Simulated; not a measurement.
Inputs raised by 10 %, one at a time: low-temperature mobility of a two-dimensional electron gas with static screening. Computed by a small Python program. Command: `OMP_NUM_THREADS=1 python calculate.py 3012377 3012378 out.jsonl twodeg sens`. One thread of a shared host (Intel(R) Xeon(R) Processor @ 2.30GHz), about 0.08 s of CPU time with the checks.

One subband is filled, the gas is degenerate and scatters at the Fermi circle; one permittivity serves on both sides of the interface. All formulas are in SI units, masses times m_0. Piezoelectric and polar phonons are left out, and n_s is taken as set by a gate, independent of N_i.

Inputs (values chosen for the exercise, modelled on a GaN heterojunction):
```
quantity,value,unit
in-plane mass m,0.202,m_0
mass across the layer m_z,0.2,m_0
permittivity eps,9.6,-
valley degeneracy g_v,1,-
sheet density n_s,4.1e+12,1/cm^2
depletion charge N_d,3.5e+10,1/cm^2
roughness height Delta,0.35,nm
correlation length Lambda,2.2,nm
remote charge density N_i,3e+10,1/cm^2
distance d of the charges from the interface,22,nm
density rho,6150,kg/m^3
sound velocity v_l,7960,m/s
deformation potential D_A,9.8,eV
temperature T,4.2,K
```

Wave function: ideal sheet. Roughness spectrum: exponential.

Constants: m_0 = 9.1093837015e-31 kg; e = 1.602176634e-19 C; eps_0 = 8.8541878128e-12 F/m; hbar = 1.054571817e-34 J s; k_B = 1.380649e-23 J/K.

Method:
- k_F = sqrt(2 pi n_s/g_v); E_F = hbar^2 k_F^2/(2 m); q_TF = g_v m e^2/(2 pi eps eps_0 hbar^2); Fang-Howard parameter b = [12 m_z e^2 (N_d + 11 n_s/32)/(eps eps_0 hbar^2)]^(1/3), mean depth 3/b; effective field F = e (N_d + n_s/2)/(eps eps_0).
- Form factors of a sheet of zero thickness: G(q) = 1, P(q) = exp(-q d). Dielectric function eps(q) = 1 + q_TF G(q)/q, with q = 2 k_F sin(theta/2).
- Roughness: <|U|^2> = (e F)^2 S(q), S = pi Delta^2 Lambda^2/(1 + q^2 Lambda^2/2)^(3/2).
- 1/tau_t = (m/(pi hbar^3)) int_0^pi (1 - cos theta) <|U|^2>/eps(q)^2 dtheta; the quantum rate 1/tau_q drops the factor (1 - cos theta); 200 Gauss-Legendre points in s with theta = pi s^2, s from 0 to 1; mu = e tau_t/m.
- Remote charges: <|U|^2> = N_i [e^2 P(q)/(2 eps eps_0 q)]^2.
- Unscreened deformation potential in equipartition: 1/tau = m D_A^2 k_B T I/(rho v_l^2 hbar^3), I = int |psi|^4 dz = 3 b/16 for the Fang-Howard function (used for both wave-function options); mu = e tau/m. Bloch-Grueneisen temperature T_BG = 2 hbar v_l k_F/k_B.
- At the Fermi circle the rates add, so 1/mu is the sum; sheet resistance 1/(n_s e mu); mean free path hbar k_F mu/e; the quantum time adds the rates 1/tau_q, with the isotropic acoustic rate e/(m mu).

Runs:
```
input moved,from,to,mobility mu (cm^2/(V s)),roughness mobility (cm^2/(V s)),remote-charge mobility (cm^2/(V s)),Dingle ratio tau_t/tau_q
base run,-,-,13172,13381,2.0983e+08,0.9874
sheet density n_s (1/cm^2),4.1e+12,4.51e+12,11417,11578,2.4214e+08,1.0026
roughness height Delta (nm),0.35,0.385,10916,11059,2.0983e+08,0.9813
correlation length Lambda (nm),2.2,2.42,13054,13258,2.0983e+08,1.0188
distance d of the charges from the interface (nm),22,24.2,13173,13381,2.7567e+08,0.9844
deformation potential D_A (eV),9.8,10.78,13130,13381,2.0983e+08,0.9874
temperature T (K),4.2,4.62,13152,13381,2.0983e+08,0.9874
mass across the layer m_z (m_0),0.2,0.22,13166,13381,2.0983e+08,0.9874
```

Exponents ln(y'/y) / ln(x'/x):
```
input,mobility mu,roughness mobility,remote-charge mobility,Dingle ratio tau_t/tau_q
sheet density n_s,-1.500,-1.518,1.503,0.161
roughness height Delta,-1.972,-2.000,0.000,-0.065
correlation length Lambda,-0.095,-0.097,0.000,0.329
distance d of the charges from the interface,0.000,0.000,2.863,-0.032
deformation potential D_A,-0.034,0.000,0.000,0.000
temperature T,-0.016,0.000,0.000,0.000
mass across the layer m_z,-0.005,0.000,0.000,0.000
```

Which inputs matter most for each result?

Among the inputs moved here: mobility mu answers most in size to roughness height Delta (exponent -1.972), next to sheet density n_s (-1.500); its exponent is below 0.0005 for distance d of the charges from the interface. Roughness mobility answers most in size to roughness height Delta (exponent -2.000), next to sheet density n_s (-1.518); its exponent is below 0.0005 for distance d of the charges from the interface, deformation potential D_A, temperature T, mass across the layer m_z. Its exponent -2.000 in roughness height Delta: the matrix element is e F Delta. Remote-charge mobility answers most in size to distance d of the charges from the interface (exponent +2.863), next to sheet density n_s (+1.503); its exponent is below 0.0005 for roughness height Delta, correlation length Lambda, deformation potential D_A, temperature T, mass across the layer m_z. Its exponent +1.503 in sheet density n_s: the k_F^3 law of remote charges. Dingle ratio tau_t/tau_q answers most in size to correlation length Lambda (exponent +0.329), next to sheet density n_s (+0.161); its exponent is below 0.0005 for deformation potential D_A, temperature T, mass across the layer m_z.

Caution (all rows): T is below the Bloch-Grueneisen temperature T_BG, so equipartition fails: the acoustic mobility is only a lower bound and the acoustic share of 1/mu is overstated.

Extremes, crossings and ranges named in words are read from the listed rows.
